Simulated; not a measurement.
From growth rate back to source less seed temperature: sublimation growth of silicon carbide: vapour species, transport through an inert gas, growth rate and heat balance. Computed by a small Python program. Command: `OMP_NUM_THREADS=1 python calculate.py 3121538 3121539 out.jsonl pvt inv`. One thread of a shared host (Intel(R) Xeon(R) Processor @ 2.30GHz), about 0.01 s of CPU time with the checks.

One-dimensional transport from source to seed; both surfaces are in equilibrium with SiC and carbon. Silicon is in excess in the vapour, so the carbon flux sets the growth. Molar volume of SiC 12.47 cm^3/mol; masses 28.09, 68.18 and 52.11 g/mol for Si, Si2C and SiC2.

Inputs (values chosen for the exercise, of the order of those over SiC in contact with graphite):
```
quantity                         value    unit
A(Si)                             12.8       -
B(Si)                            27520       K
A(Si2C)                          14.88       -
B(Si2C)                          34240       K
A(SiC2)                          15.14       -
B(SiC2)                          34080       K
seed temperature T                2350       K
gap L                              1.7      cm
inert gas pressure p               270      Pa
diffusivity at 273 K and 1e5 Pa   0.13  cm^2/s
temperature exponent of D         1.67       -
sticking coefficient alpha        0.88       -
boule length                       3.6      cm
```

Constants: k_B = 1.380649e-23 J/K; u = 1.6605390666e-27 kg; N_A = 6.02214076e+23 1/mol.

Method:
- log10(p_i/Pa) = A_i - B_i/T.
- D = D0 (T_m/273)^n (1e5/p) at the mean temperature T_m. Flux of species i: J_i = (p_source - p_seed)/(R_d + R_i), R_d = k_B T_m L/D, R_i = 2 sqrt(2 pi m_i k_B T_m)/alpha for the two surfaces. Growth rate = (J_Si2C + 2 J_SiC2) V_m/N_A.
- Excess silicon = (J_Si + 2 J_Si2C + J_SiC2)/(J_Si2C + 2 J_SiC2) - 1.

Question. A run gave the result below. Find the source less seed temperature, known to lie between 62 and 140 K.

growth rate = 0.6978655 mm/h

Answer.

Each step takes the trial c = (a f_b - b f_a)/(f_b - f_a), f being the result less the target and a, b, c the logarithms of the listed values; c replaces end b, the old b replaces a if the sign of f changed, and otherwise f_a is halved.

Scan of the range:
```
source less seed temperature (K)  growth rate (mm/h)
62.0                                         0.31731
71.0                                         0.38856
81.3                                         0.48077
93.2                                         0.60336
107.0                                        0.77030
122.0                                        0.98709
140.0                                        1.30531
```

False position (Illinois rule, in the logarithm of the input) inside the bracket:
```
step    end a    end b    trial  growth rate (mm/h)
1      93.200  107.000  100.778            0.691478
2     107.000  100.778  101.268            0.697473
3     107.000  101.268  101.328            0.698206
4     101.268  101.328  101.300            0.697865
5     101.328  101.300  101.300            0.697866
```

Growth rate rises at every point of a 13-point scan of the range (every second point is shown), so one value fits; it is bracketed by 93.2 and 107. Answer: source less seed temperature = 101.3 K.
